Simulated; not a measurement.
Inputs raised by 2 %, one at a time: gas equilibrium in the Si-H-Cl system over solid silicon: deposition, etching and selectivity. Computed by a small Python program. Command: `OMP_NUM_THREADS=1 python calculate.py 3012222 3012223 out.jsonl sicl sens`. One thread of a shared host (Intel(R) Xeon(R) Processor @ 2.30GHz), about 0.5 s of CPU time with the checks.

Ideal gas over pure silicon; species H2, HCl, SiCl4, SiHCl3, SiH2Cl2, SiCl2; Cl2 and SiH4 are negligible. Pressures in bar.

Inputs (values chosen for the exercise, modelled on the Si-H-Cl system):
```
quantity,value,unit
temperature T,1460,K
pressure p,0.3,bar
source per H2 in the feed y_s,0.0046,-
HCl per H2 in the feed y_h,0.011,-
start: log10 p(HCl)/bar,-1.5,-
largest number of steps,60,-
```

Silicon source: SiH2Cl2.

dH of formation from Si, H2, Cl2 (kJ/mol): HCl -94.64, SiCl4 -662.7, SiHCl3 -500.5, SiH2Cl2 -325.8, SiCl2 -170.7

dS of formation (J/(mol K)): HCl 6.1, SiCl4 -129, SiHCl3 -106, SiH2Cl2 -93.5, SiCl2 36.9

Constants: R = 8.314462618 J/(mol K).

Method:
- Per H2: Cl = 2 y_s + y_h, H = 2 + 2 y_s + y_h, Si = y_s. Cl/H is conserved; Si/Cl is not.
- K_i = exp[-(dH_i - T dS_i)/(R T)]. Eliminating Cl2 with HCl, a species SiH_a Cl_c has p = K_i K_HCl^(-c) p(HCl)^c p(H2)^((a - c)/2) =: Q_i p(HCl)^c p(H2)^((a - c)/2).
- Two unknowns: for a trial p(HCl), p(H2) follows from the sum of pressures = p; the residual is r = log10[(sum c p)/(2 p(H2) + sum a p)] - log10(Cl/H), the sums running over all species with c chlorine and a hydrogen atoms, HCl included.
- Newton steps in log10 p(HCl) with a backward difference of 1e-6; where no p(H2) fits (a dash) the trial is lowered by 0.5 and later steps stay below it, by halving; the larger root for p(H2) is taken; stop at |r| < 1e-10.
- (Si/Cl) in equilibrium = sum of silicon species/(sum c p). Yield = 1 - (Si/Cl)eq/(Si/Cl)feed: positive for deposition, negative for etching. The feed is at the boundary when y_s/(Cl per H2) equals the equilibrium ratio.

Runs:
```
input moved,from,to,Si/Cl in equilibrium,share of chlorine as HCl
base run,-,-,0.066398,0.86542
temperature T (K),1460,1489.2,0.067419,0.86394
pressure p (bar),0.3,0.306,0.066433,0.86531
source per H2 in the feed y_s,0.0046,0.004692,0.066866,0.86445
HCl per H2 in the feed y_h,0.011,0.01122,0.066957,0.86427
```

Exponents ln(y'/y) / ln(x'/x):
```
input,Si/Cl in equilibrium,share of chlorine as HCl
temperature T,0.771,-0.086
pressure p,0.027,-0.006
source per H2 in the feed y_s,0.355,-0.056
HCl per H2 in the feed y_h,0.424,-0.067
```

To which inputs is each result most sensitive?

Among the inputs moved here: Si/Cl in equilibrium answers most in size to temperature T (exponent +0.771), next to HCl per H2 in the feed y_h (+0.424). Share of chlorine as HCl answers most in size to temperature T (exponent -0.086), next to HCl per H2 in the feed y_h (-0.067).
